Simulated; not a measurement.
Inside a calculation. Model: Monte Carlo simulation of one carrier in a uniform electric field. Computed by a small Python program that keeps every step. Command: `OMP_NUM_THREADS=1 python calculate.py 3003517 3003518 out.jsonl mcfl walk`. One thread of a shared host (Intel(R) Xeon(R) Processor @ 2.30GHz), about 2 s of CPU time with the checks. Intermediate numbers are printed to about 7 digits and carried at full precision; extremes and crossings named in words are read from the listed rows.

The force e F acts along +z. Flights end at the constant total rate Gamma; the part of Gamma that the real rates do not fill is self-scattering, which leaves k unchanged. One valley, no impurities and no intervalley scattering.

Inputs (values chosen for the exercise, modelled on 4H-SiC):
```
quantity                                             value    unit
effective mass m                                     0.352     m_0
static permittivity eps_s                              9.7       -
high-frequency permittivity eps_inf                    6.5       -
density rho                                           3210  kg/m^3
sound velocity v_l                                   13400     m/s
acoustic deformation potential D_A                      12      eV
optical phonon energy hbar w                           118     meV
lattice temperature T                                  300       K
electric field F                                       1.4   kV/cm
energy E_max up to which Gamma must cover the rates    0.6      eV
seed of the random numbers                           31057       -
```

Crystal: polar. Band: parabolic.

starting wave vector (1/nm): -0.17  -0.091  -0.14

Constants: k_B = 1.380649e-23 J/K; e = 1.602176634e-19 C; hbar = 1.054571817e-34 J s; m_0 = 9.1093837015e-31 kg; hbar = 6.582119569e-16 eV s; eps_0 = 8.8541878128e-12 F/m; k_B = 8.617333262e-05 eV/K.

## Total rate Gamma

Parabolic band: E = hbar^2 k^2/(2 m), speed v = hbar k/m, states per spin, volume and energy g(E) = m k/(2 pi^2 hbar^2). Masses are multiplied by m_0 and all formulas are in SI units. Phonon occupation N_q = 1/(exp(hbar w/(k_B T)) - 1). Acoustic deformation potential (elastic, equipartition, absorption and emission together): 1/tau = 2 pi k_B T D_A^2 g(E)/(hbar rho v_l^2). Polar optical, unscreened: W = e^2 w (1/eps_inf - 1/eps_s) m (1 + 2 alpha E') ln|(k + k')/(k - k')| / (4 pi eps_0 hbar^2 k), times N_q for absorption (E' = E + hbar w) and N_q + 1 for emission (E' = E - hbar w > 0), with alpha = 0 for a parabolic band; mean cosine of the angle <cos> = (k^2 + k'^2)/(2 k k') - 1/ln|(k + k')/(k - k')|. Gamma is 1.05 times the largest total rate on the grid E = (j + 1/2) E_max/400, j = 0..399.

largest total rate = 83.00406 1e12/s

energy of the largest rate = 419.25 meV

Gamma = 87.15426 1e12/s

## Flight 1

Random numbers (0.02 to 0.98, from up to 60 sets tried for early real events), one row a flight:
```
       r1      r2      r3      r4
1  0.4737  0.5083  0.9587  0.2683
2  0.3506  0.1475  0.5945  0.3402
3  0.3465  0.3073  0.5754  0.3057
4  0.3046  0.7710  0.6401  0.5295
5  0.3221  0.5758  0.9631  0.8636
6  0.1989  0.5145  0.2142  0.3534
7  0.7285  0.6257  0.2112  0.4930
```

Flight: t = -ln(r1)/Gamma; k_z grows by e F t/hbar; E follows from the band; dz = (E_end - E_start)/(e F). Use row 1 of the random numbers.

flight time t = 8.573087 fs

k at the end of the flight (1/nm): -0.1700000  -0.0910000  -0.1381765

energy at the end = 6.090966 meV

displacement dz = -0.3921681 nm

## Scattering event 1

Choice: with cumulative rates in the order acoustic, absorption, emission, the process is the first whose sum exceeds r2 Gamma; if none, self-scattering. Final state: E' = E, E + hbar w or E - hbar w gives k'. Isotropic processes: cos(theta) = 1 - 2 r3 from the z axis, phi = 2 pi r4, k' (sin theta cos phi, sin theta sin phi, cos theta). Polar processes: cos(b) = [1 + xi - (1 + 2 xi)^r3]/xi, xi = 2 k k'/(k - k')^2, b from the old direction n; new direction cos b n + sin b (cos phi e1 + sin phi e2), e1 = (z x n)/|z x n|, e2 = n x e1.

cumulative rates (1e12/s): acoustic 0.548377, absorption 1.758331, emission 1.758331

r2 Gamma = 44.30051 1e12/s

Process chosen: self-scattering

k after event 1, the start of the next flight (1/nm): -0.1700000  -0.0910000  -0.1381765

## Flight 2

Use row 2 of the random numbers.

flight time t = 12.02591 fs

k at the end of the flight (1/nm): -0.1700000  -0.0910000  -0.1356186

energy at the end = 6.015163 meV

displacement dz = -0.5414498 nm

## Scattering event 2

The formulas are those given above.

cumulative rates (1e12/s): acoustic 0.544954, absorption 1.755033, emission 1.755033

r2 Gamma = 12.85525 1e12/s

Process chosen: self-scattering

k after event 2, the start of the next flight (1/nm): -0.1700000  -0.0910000  -0.1356186

## All printed flights

Drift estimate: sum dz / sum t.

Flights:
```
flight    t (fs)  E at the end (meV)     dz (nm)          process  k_x (1/nm)  k_y (1/nm)  k_z (1/nm)
1        8.57309            6.090966  -0.3921681  self-scattering       -0.17      -0.091  -0.1381765
2       12.02591            6.015163  -0.5414498  self-scattering       -0.17      -0.091  -0.1356186
3       12.16088            5.939949  -0.5372389  self-scattering       -0.17      -0.091  -0.1330321
4       13.63968            5.857313  -0.5902600  self-scattering       -0.17      -0.091  -0.1301309
5       12.99871            5.780255  -0.5504111  self-scattering       -0.17      -0.091  -0.1273661
6       18.52982            5.673270  -0.7641837  self-scattering       -0.17      -0.091  -0.1234249
7        3.63456            5.652679  -0.1470745  self-scattering       -0.17      -0.091  -0.1226518
```

drift estimate from these flights = -43191.17 m/s

7 of the 7 flights end in self-scattering. So few flights say little about the drift velocity: the estimate is noise at this length.

## Low-field mobility from the linear Boltzmann equation

On the grid E_j = (j + 1/2) hbar w/12 up to 20 k_B T + 2 hbar w, solve (sum of rates) l(E) = v(E) + W_abs <cos> l(E + hbar w) + W_em <cos> l(E - hbar w); mu_0 = e sum g v l exp(-E/k_B T)/(3 k_B T sum g exp(-E/k_B T)).

low-field mobility mu_0 = 1813.893 cm^2/(V s)

## Long runs: velocity against field

Each row: 250 carriers from a thermal start, 1600 flights each, the first half discarded, random numbers not printed; the error is the standard error over ten groups; the mean energy is taken at the ends of flights, which sample time evenly. Fields at which more than 0.02 % of the events exceed Gamma are left out.

Monte Carlo results:
```
F (kV/cm)  drift velocity (1e5 m/s)  error (1e5 m/s)  mu_0 F (1e5 m/s)  mean energy (meV)  real events (%)
0.35                         0.0615            0.027          0.063486               41.1             4.18
0.70                         0.1190            0.026          0.126973               43.1             4.19
1.40                         0.1920            0.021          0.253945               47.8             4.27
2.80                         0.4100            0.025          0.507890               47.4             4.33
5.60                         0.6950            0.016          1.015780               51.3             4.69
```

At the lowest field the drift velocity is 0.97 +/- 0.43 of the ohmic value mu_0 F, at the highest 0.68 +/- 0.02. The mean energy goes from 41 to 51 meV against the parabolic-band thermal value 3 k_B T/2 = 39 meV: the carriers heat, more of them reach the emission threshold, where they lose momentum, and the curve bends below the ohmic line. Only 4 to 5 % of the events are real; the rest is the price of a constant Gamma. Where hbar w is several k_B T, energy relaxes slowly and the low-field energies may still be drifting.

Checks made by the program: energy gained in the printed flights against e F dz (relative difference 2e-10).
